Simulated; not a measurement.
Changing the interface-state density D: Schottky barrier with interface states (Cowley-Sze model), image lowering and contact resistance. Computed by a small Python program. Command: `OMP_NUM_THREADS=1 python calculate.py 3010761 3010762 out.jsonl pinning sweep`. One thread of a shared host (Intel(R) Xeon(R) Processor @ 2.30GHz), about 0.02 s of CPU time with the checks.

An n-type semiconductor under a metal. The barrier lies between the Schottky-Mott limit phi_M - chi and the Bardeen limit E_g - E_n, E_n being the neutrality level of the interface states; the space-charge term of the full Cowley-Sze expression is left out.

Inputs (values chosen for the exercise, with gap, mass and screening modelled on beta-Ga2O3): gap E_g = 4.77 eV; electron affinity chi = 3.78 eV; metal work function phi_M = 4.46 eV; neutrality level E_n above the valence band = 1.09 eV; dipole layer thickness delta = 0.42 nm; dipole layer constant eps_i = 2; dielectric constant eps_s = 10.3; electron mass m_e = 0.278 m_0; valleys M_c = 1; donor density N = 6.4e+15 cm^-3; temperature T = 350 K; reverse bias V_r = 2.7 V.

Pinning factor from: interface states.

Constants: e = 1.602176634e-19 C; eps_0 = 8.8541878128e-12 F/m; k_B = 8.617333262e-05 eV/K; m_0 = 9.1093837015e-31 kg; k_B = 1.380649e-23 J/K; h = 6.62607015e-34 J s; hbar = 1.054571817e-34 J s.

Method:
- S = 1/(1 + e^2 D delta/(eps_i eps_0)); for D per eV, e^2 D is the number e x D in SI units, with 1 cm^-2 = 1e4 m^-2.
- phi_B = S (phi_M - chi) + (1 - S)(E_g - E_n); the hole barrier is E_g - phi_B.
- N_c = 2 M_c (2 pi m_e k_B T/h^2)^(3/2); xi = E_c - E_F solves N = N_c F_1/2(-xi/k_B T) (bisection; full ionisation).
- F_1/2(eta) = (2/sqrt(pi)) int_0^infinity sqrt(x)/(1 + exp(x - eta)) dx, by the trapezoid rule in t = sqrt(x) with step 0.02 up to t = 12 (for eta < -12 by exp(eta) - exp(2 eta)/2^(3/2)).
- V_bi = phi_B - xi; W = sqrt(2 eps_s eps_0 (V_bi + V_r - k_B T/e)/(e N)); field at the metal E_m = e N W/(eps_s eps_0); image lowering sqrt(e E_m/(4 pi eps_s eps_0)).
- A* = 4 pi e m_e M_c k_B^2/h^3 (a simple valley count); J_s = A* T^2 exp(-phi/k_B T).
- J_0 uses phi_B; the reverse current uses phi_B less the image lowering, times 1 - exp(-V_r/k_B T).
- E_00 = (e hbar/2) sqrt(N/(m_e eps_s eps_0)), E_0 = E_00 coth(E_00/k_B T); scaling form of the contact resistivity rho_c = (k_B/(e A* T)) exp(phi_B/E_0), which is the thermionic result when E_00 << k_B T and keeps only the leading exponential of tunnelling when E_00 >> k_B T; image lowering is left out of it.

One run for each value; columns: (1) interface-state density D (cm^-2 eV^-1); (2) pinning factor S; (3) barrier phi_B (eV); (4) J_0 (A/cm^2); (5) contact resistivity rho_c (ohm cm^2):
```
(1)          (2)    (3)        (4)        (5)
1.00e+11  0.9962  0.691  4.538e-04  6.603e+01
3.00e+11  0.9887  0.714  2.155e-04  1.390e+02
1.00e+12  0.9634  0.790  1.734e-05  1.727e+03
3.00e+12  0.8977  0.987  2.511e-08  1.190e+06
1.00e+13  0.7246  1.506  8.421e-16  3.532e+13
3.00e+13  0.4673  2.278  6.433e-27  4.590e+24
1.00e+14  0.2083  3.055  4.188e-38  6.999e+35
3.00e+14  0.0806  3.438  1.277e-43  2.288e+41
1.00e+15  0.0256  3.603  5.370e-46  5.430e+43
```

Over the rows, pinning factor S falls from 0.996 to 0.0256 (exponent d ln y / d ln x -0.0069 between the first rows and -0.95 between the last); barrier phi_B (eV) rises from 0.691 to 3.60 (exponent d ln y / d ln x 0.029 between the first rows and 0.039 between the last); J_0 (A/cm^2) falls from 4.54e-4 to 5.37e-46 (exponent d ln y / d ln x -0.68 between the first rows and -4.5 between the last).

Caution (rows 3.00e13, 1.00e14, 3.00e14, 1.00e15): so small an emission current is nominal: generation, tunnelling and edge leakage set the real one.
